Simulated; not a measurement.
Virtual-crystal alloy A(1-x)B(x) in sp3s* tight binding, step by step. Values are carried at full precision from step to step, so a last printed digit may differ when a step is redone from the rounded ones.

Virtual crystal: a(x) = (1 - x) aA + x aB (Vegard); the six levels are averaged linearly; the seven couplings follow Harrison's rule, V(x) a(x)^2 = (1 - x) V_A aA^2 + x V_B aB^2. No spin-orbit coupling and no disorder. Gaps are measured from the top of the valence band at Gamma; the Delta value is the minimum on (kx,0,0) for kx from 0.5 to 1.

Values chosen for the exercise (A near a published set for GaSb, B for GaAs; such sets place X and L only to about 0.5 eV; shifted at random, so the results belong to these values and not to a real crystal): aA = 6.1 angstrom (lattice constant of A); aB = 5.648 angstrom (of B); pA = (-7.325, 0.854, -3.893, 2.911, 6.615, 5.984, -6.179, 1.582, 4.144, 4.976, 4.665, 5.005, 4.212) eV (order Esa, Epa, Esc, Epc, Exa, Exc, Vss, Vxx, Vxy, Vsapc, Vscpa, Vxapc, Vpaxc); pB = (-8.362, 1.038, -2.65, 3.657, 8.619, 6.759, -6.438, 1.958, 5.081, 4.467, 5.775, 4.826, 4.79) eV (the same for B); x = 0.62 (fraction of B).

## Parameters of the alloy

Form a(x) and the thirteen parameters.

a(x) = 5.8198 angstrom

parameters (eV): Esa -7.9679, Epa 0.9681, Esc -3.1223, Epc 3.3735, Exa 7.8575, Exc 6.4645, Vss -6.3390, Vxx 1.8038, Vxy 4.6970, Vsapc 4.6858, Vscpa 5.3198, Vxapc 4.9076, Vpaxc 4.5555

Against a plain linear average the 1/a^2 rule changes Vss by +0.6 meV and Vxy by -27.9 meV.

## Levels at Gamma

The parameters stand in the order Esa, Epa, Esc, Epc, Exa, Exc, Vss, Vxx, Vxy, Vsapc, Vscpa, Vxapc, Vpaxc. At k = 0 the s levels are the roots of [[Esa, Vss], [Vss, Esc]] and the p levels those of [[Epa, Vxx], [Vxx, Epc]]; the direct gap runs from the lower p root to the lower of the two upper roots.

s roots (eV): -12.3314  1.2411

p roots (eV): 0.0028  4.3388

direct gap = 1.2383 eV

The lowest empty level at Gamma is s-like.

## The Hamiltonian at L

sp3s* tight binding, nearest neighbours only: anion (a) at 0, cation (c) at a/4 (1,1,1), orbitals s, px, py, pz, s* on each; k in units of 2 pi/a. With phases e_j = exp(i (pi/2) k.n_j) for n = (1,1,1), (1,-1,-1), (-1,1,-1), (-1,-1,1): g0 = (e1+e2+e3+e4)/4, g1 = (e1+e2-e3-e4)/4, g2 = (e1-e2+e3-e4)/4, g3 = (e1-e2-e3+e4)/4. The diagonal holds the levels Esa, Epa, Exa (s*) and Esc, Epc, Exc. Anion-cation block: <sa|sc> = Vss g0; <sa|xc> = Vsapc g1; <xa|sc> = -Vscpa g1; <xa|xc> = Vxx g0; <xa|yc> = <ya|xc> = Vxy g3, <xa|zc> = <za|xc> = Vxy g2, <ya|zc> = <za|yc> = Vxy g1; <s*a|xc> = Vxapc g1; <xa|s*c> = -Vpaxc g1; y and z take g2 and g3 in place of g1; s-s* and s*-s* vanish.

k = (1/2,1/2,1/2); parameters in the order Esa, Epa, Esc, Epc, Exa, Exc, Vss, Vxx, Vxy, Vsapc, Vscpa, Vxapc, Vpaxc.

g0, g1, g2, g3: 0.3536-0.3536i  -0.3536+0.3536i  -0.3536+0.3536i  -0.3536+0.3536i

H (eV):
```
                  sa               xa               ya               za              s*a               sc
sa           -7.9679                0                0                0                0  -2.2412+2.2412i
xa                 0           0.9681                0                0                0   1.8808-1.8808i
ya                 0                0           0.9681                0                0   1.8808-1.8808i
za                 0                0                0           0.9681                0   1.8808-1.8808i
s*a                0                0                0                0           7.8575                0
sc   -2.2412-2.2412i   1.8808+1.8808i   1.8808+1.8808i   1.8808+1.8808i                0          -3.1223
xc   -1.6567-1.6567i   0.6377+0.6377i  -1.6607-1.6607i  -1.6607-1.6607i  -1.7351-1.7351i                0
yc   -1.6567-1.6567i  -1.6607-1.6607i   0.6377+0.6377i  -1.6607-1.6607i  -1.7351-1.7351i                0
zc   -1.6567-1.6567i  -1.6607-1.6607i  -1.6607-1.6607i   0.6377+0.6377i  -1.7351-1.7351i                0
s*c                0   1.6106+1.6106i   1.6106+1.6106i   1.6106+1.6106i                0                0

                  xc               yc               zc             s*c
sa   -1.6567+1.6567i  -1.6567+1.6567i  -1.6567+1.6567i               0
xa    0.6377-0.6377i  -1.6607+1.6607i  -1.6607+1.6607i  1.6106-1.6106i
ya   -1.6607+1.6607i   0.6377-0.6377i  -1.6607+1.6607i  1.6106-1.6106i
za   -1.6607+1.6607i  -1.6607+1.6607i   0.6377-0.6377i  1.6106-1.6106i
s*a  -1.7351+1.7351i  -1.7351+1.7351i  -1.7351+1.7351i               0
sc                 0                0                0               0
xc            3.3735                0                0               0
yc                 0           3.3735                0               0
zc                 0                0           3.3735               0
s*c                0                0                0          6.4645
```

## Levels at L

Diagonalise H; four bands are filled. The top of the valence band is the lower p root at Gamma.

levels (eV): -10.6497  -6.7627  -1.2950  -1.2950  1.4053  3.3459  5.6366  5.6366  8.7782  11.4563

gap from the valence top to L = 1.4025 eV

## The three valleys

The same at Gamma, along Delta and at L.

gaps (eV): Gamma 1.2383, Delta 1.7150, L 1.4025

position of the Delta minimum = 1.000 2 pi/a

In this model the alloy is direct, with its lowest valley at Gamma and the next 164 meV above. So small a spacing lies within the error of the model, so its order says little about the real alloy. The bowing from disorder and bond relaxation, left out here, lowers real gaps, by tenths of an eV in badly matched pairs.

## Checks

- Direct gap from the blocks against the full matrix: both 1.23832.

A small program: `OMP_NUM_THREADS=1 python calculate.py 1481296 1481297 out.jsonl`; about 0.1 s, one thread, shared Intel(R) Xeon(R) Processor @ 2.30GHz.
